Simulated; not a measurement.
## Repeaters on a long line

k repeaters of size h (resistance R0/h, input and output capacitance h C0 each) cut the line into k parts: t = k [0.69 (R0/h)(c Lr/k + 2 h C0) + 0.38 r c (Lr/k)^2 + 0.69 r (Lr/k) h C0]. The best size is h = sqrt(R0 c/(r C0)) for any k. Switched capacitance c Lr + 2 k h C0.

Values chosen for this exercise:
```
symbol  value  unit                               meaning
R0      21000   ohm         resistance of a unit repeater
C0       0.11    fF  input capacitance of a unit repeater
Lr        620    um               length of the long line
```

r = 307.527 ohm/um
c = 0.209667 fF/um

The same in every row: best h = 11.409.

Result of one run:
```
t at best h (ps)  t at h/2 (ps)  capacitance at best h (fF)  capacitance at h/2 (fF)
764.08                   846.63                      403.57                   266.78
```

Which number of repeaters k gave this result: 8, 27, 41, 76 or 109?

k = 109.

The whole series:
```
k    t at best h (ps)  t at h/2 (ps)  capacitance at best h (fF)  capacitance at h/2 (fF)
1              9751.9         9834.4                      132.50                   131.25
8              1533.0         1615.6                      150.07                   140.03
16             969.86         1052.4                      170.15                   150.07
27             765.11         847.66                      197.76                   163.88
41             690.62         773.17                      232.90                   181.45
54             676.76         759.31                      265.53                   197.76
76             696.40         778.96                      320.75                   225.37
109            764.08         846.63                      403.57                   266.78
163            907.60         990.15                      539.11                   334.55
```

The delay goes from 9750 through a minimum of 677 (at k = 54 among the rows listed) to 908 ps; the continuous optimum is k = Lr sqrt(0.38 r c/(1.38 R0 C0)) = 54.4. At the best row, halving their size costs 12.2 % in delay and saves 25.5 % of the switched capacitance.

Computed by a small program: `OMP_NUM_THREADS=1 python calculate.py 2100036 2100037 out.jsonl`, one thread of a shared Intel Xeon 2.30GHz, about 0.01 s for the whole run.
